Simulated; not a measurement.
Thermal, flicker and telegraph noise of a field-effect transistor. Changing the width W. Computed by a small Python program. Command: `OMP_NUM_THREADS=1 python calculate.py 3010471 3010472 out.jsonl noise sweep`. One thread of a shared host (Intel(R) Xeon(R) Processor @ 2.30GHz), about 0.01 s of CPU time with the checks.

Strong inversion, threshold roll-off and channel-length modulation left out; noise sources are uncorrelated and are given as one-sided spectral densities.

Inputs (values chosen for the exercise, modelled on a high-k silicon transistor): length L = 1500 nm; electrical oxide thickness t = 1.3 nm; mobility mu = 230 cm^2/(V s); saturation velocity v_s = 1.1 1e7 cm/s; overdrive V_ov = 0.74 V; thermal noise factor gamma = 0.667; oxide trap density N_t = 4.1e+18 1/(eV cm^3); oxide barrier phi = 2.2 eV; oxide mass m_ox = 0.23 m_0; frequency f = 1000 Hz; temperature T = 300 K.

Operating region: saturation. Flicker model: number fluctuation.

Constants: eps_0 = 8.8541878128e-12 F/m; hbar = 1.054571817e-34 J s; m_0 = 9.1093837015e-31 kg; e = 1.602176634e-19 C; k_B = 8.617333262e-05 eV/K; k_B = 1.380649e-23 J/K.

Method:
- C_ox = 3.9 eps_0/t; V_c = 2 v_s L/mu; I = W C_ox v_s V_ov^2/(V_ov + V_c); g_m = W C_ox v_s V_ov (V_ov + 2 V_c)/(V_ov + V_c)^2; g_d0 = mu C_ox (W/L) V_ov.
- Tunnelling length lambda = hbar/(2 sqrt(2 m_ox phi)); flat-band noise S_Vfb = e^2 k_B T lambda N_t/(W L C_ox^2 f). S_I = g_m^2 S_Vfb.
- Thermal: S_I = 4 k_B T gamma g_d0; input-referred S_V = S_I/g_m^2; corner f_c where flicker equals thermal.
- Total input noise from 1 Hz to f_c: sqrt(S_V,thermal [f_c ln(f_c/1 Hz) + f_c - 1 Hz]).
- Active traps per decade of time constant: N_dec = N_t k_B T W L lambda ln(10); a single trap at the interface shifts the threshold by e/(W L C_ox) and the current by g_m times that; tunnelling depth for frequency f, z = lambda ln(1/(2 pi f tau_0)), tau_0 = 1e-10 s.

One run for each value; columns: (1) width W (micrometre); (2) input noise up to f_c (microvolt); (3) input-referred thermal noise (nV/sqrt(Hz)); (4) corner frequency f_c (Hz); (5) traps per decade:
```
(1)      (2)     (3)         (4)         (5)
0.17  187.42  15.832  8.2780e+06  8.5387e+00
0.44  116.49   9.841  8.2780e+06  2.2100e+01
1.2    70.54   5.959  8.2780e+06  6.0273e+01
3.1    43.89   3.707  8.2780e+06  1.5571e+02
8.1    27.15   2.294  8.2780e+06  4.0684e+02
21     16.86   1.424  8.2780e+06  1.0548e+03
57     10.24   0.865  8.2780e+06  2.8630e+03
150     6.31   0.533  8.2780e+06  7.5341e+03
```

Describe and explain the trends.

Over the rows, input noise up to f_c (microvolt) falls from 187 to 6.31 (exponent d ln y / d ln x about -0.50 throughout); input-referred thermal noise (nV/sqrt(Hz)) falls from 15.8 to 0.533 (exponent d ln y / d ln x about -0.50 throughout); corner frequency f_c (Hz) does not change. The exponent of input-referred thermal noise stays at -0.50: parallel devices average. The exponent of corner frequency f_c stays at 0: both noises scale as 1/W at the input.

Caution (all rows): the probed depth exceeds the electrical oxide thickness, so in a plain SiO2 film traps would exchange with the gate and the 1/f law flattens.
